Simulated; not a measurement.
Inside a calculation. Model: Schottky barrier with interface states (Cowley-Sze model), image lowering and contact resistance. Computed by a small Python program that keeps every step. Command: `OMP_NUM_THREADS=1 python calculate.py 3023787 3023788 out.jsonl pinning walk`. One thread of a shared host (Intel(R) Xeon(R) Processor @ 2.30GHz), about 0.01 s of CPU time with the checks. Intermediate numbers are printed to about 6 digits and carried at full precision; extremes and crossings named in words are read from the listed rows.

An n-type semiconductor under a metal. The barrier lies between the Schottky-Mott limit phi_M - chi and the Bardeen limit E_g - E_n, E_n being the neutrality level of the interface states; the space-charge term of the full Cowley-Sze expression is left out.

Inputs (values chosen for the exercise, with gap, mass and screening modelled on GaP): gap E_g = 2.31 eV; electron affinity chi = 3.75 eV; metal work function phi_M = 4.84 eV; neutrality level E_n above the valence band = 0.784 eV; optical dielectric constant eps_opt = 8.78; dielectric constant eps_s = 11; electron mass m_e = 0.501 m_0; valleys M_c = 3; donor density N = 1e+16 cm^-3; temperature T = 300 K; reverse bias V_r = 1.6 V.

Pinning factor from: Moench relation.

Constants: k_B = 8.617333262e-05 eV/K; m_0 = 9.1093837015e-31 kg; k_B = 1.380649e-23 J/K; h = 6.62607015e-34 J s; eps_0 = 8.8541878128e-12 F/m; e = 1.602176634e-19 C; hbar = 1.054571817e-34 J s.

## Pinning factor and barrier

S = 1/(1 + 0.1 (eps_opt - 1)^2), an empirical relation for metal-induced gap states. phi_B = S (phi_M - chi) + (1 - S)(E_g - E_n); the hole barrier is E_g - phi_B.

pinning factor S = 0.141787

Schottky-Mott barrier = 1.09 eV

Bardeen barrier = 1.526 eV

barrier phi_B = 1.46418 eV

hole barrier = 0.845819 eV

The contact is strongly pinned: the metal hardly matters.

## Depletion layer and image lowering under reverse bias

N_c = 2 M_c (2 pi m_e k_B T/h^2)^(3/2); xi = E_c - E_F solves N = N_c F_1/2(-xi/k_B T) (bisection; full ionisation). F_1/2(eta) = (2/sqrt(pi)) int_0^infinity sqrt(x)/(1 + exp(x - eta)) dx, by the trapezoid rule in t = sqrt(x) with step 0.02 up to t = 12 (for eta < -12 by exp(eta) - exp(2 eta)/2^(3/2)). V_bi = phi_B - xi; W = sqrt(2 eps_s eps_0 (V_bi + V_r - k_B T/e)/(e N)); field at the metal E_m = e N W/(eps_s eps_0); image lowering sqrt(e E_m/(4 pi eps_s eps_0)).

N_c = 2.66962e+19 cm^-3

xi = 0.203961 eV

built-in voltage V_bi = 1.26022 V

depletion width W = 587.028 nm

field E_m = 96566.7 V/cm

image lowering = 0.0355544 eV

## Thermionic current

A* = 4 pi e m_e M_c k_B^2/h^3 (a simple valley count); J_s = A* T^2 exp(-phi/k_B T). J_0 uses phi_B; the reverse current uses phi_B less the image lowering, times 1 - exp(-V_r/k_B T).

Richardson constant A* = 180.620 A cm^-2 K^-2

J_0 = 4.11010e-18 A/cm^2

thermionic reverse current = 1.62607e-17 A/cm^2

Image lowering raises the reverse current by a factor 3.96. Caution: so small an emission current is nominal: generation, tunnelling and edge leakage set the real one.

## Tunnelling scale and contact resistivity

E_00 = (e hbar/2) sqrt(N/(m_e eps_s eps_0)), E_0 = E_00 coth(E_00/k_B T); scaling form of the contact resistivity rho_c = (k_B/(e A* T)) exp(phi_B/E_0), which is the thermionic result when E_00 << k_B T and keeps only the leading exponential of tunnelling when E_00 >> k_B T; image lowering is left out of it.

E_00 = 7.90883e-04 eV

E_00/k_B T = 0.0305927

E_0 = 0.0258601 eV

contact resistivity rho_c = 6.17975e+15 ohm cm^2

With the usual bounds 0.5 and 5 on E_00/k_B T the regime is thermionic emission; so large a rho_c means a blocking contact.

## Choosing the metal

The formulas are those given above.

Against work function:
```
phi_M (eV)  Schottky-Mott (eV)  phi_B (eV)  J_0 (A/cm^2)  rho_c (ohm cm^2)
3.75                      0.00     1.30963   1.62233e-15       1.56854e+13
3.98                      0.23     1.34224   4.59514e-16       5.53559e+13
4.21                      0.46     1.37486   1.30154e-16       1.95359e+14
4.44                      0.69     1.40747   3.68653e-17       6.89450e+14
4.66                      0.91     1.43866   1.10305e-17       2.30335e+15
4.89                      1.14     1.47127   3.12433e-18       8.12886e+15
5.12                      1.37     1.50388   8.84945e-19       2.86879e+16
5.35                      1.60     1.53649   2.50655e-19       1.01244e+17
```

A span of 1.60 eV in work function moves the barrier by 0.227 eV (slope S = 0.142) and rho_c by 3.8 decades. The barrier equals its Schottky-Mott value only at phi_M = chi + E_g - E_n = 5.28 eV, where the interface states are neutral.

## Doping the contact

Regimes: thermionic below E_00/k_B T = 0.5, field emission above 5.

Against doping:
```
N (cm^-3)  1e10/sqrt(N)   E_00/k_B T  rho_c (ohm cm^2)                     regime
1.00e+16    1.00000e+02  3.05927e-02       6.17975e+15        thermionic emission
1.00e+17    3.16228e+01  9.67426e-02       5.27463e+15        thermionic emission
1.00e+18    1.00000e+01  3.05927e-01       1.14541e+15        thermionic emission
3.00e+18    5.77350e+00  5.29881e-01       5.35457e+13  thermionic-field emission
1.00e+19    3.16228e+00  9.67426e-01       1.61713e+10  thermionic-field emission
3.00e+19    1.82574e+00  1.67563e+00       7.70753e+04  thermionic-field emission
1.00e+20    1.00000e+00  3.05927e+00       1.60828e-01  thermionic-field emission
3.00e+20    5.77350e-01  5.29881e+00       6.97053e-05             field emission
1.00e+21    3.16228e-01  9.67426e+00       5.54651e-07             field emission
```

Even over the thermionic rows rho_c falls by a factor 5.4, since the barrier is many E_0 high, and then it falls faster, by 22.0 decades in all; in field emission ln rho_c is linear in 1/sqrt(N). It stays above 1e-7 ohm cm^2 at every listed doping.

Checks made by the program: charge in the layer against the field (relative difference below 1e-10).
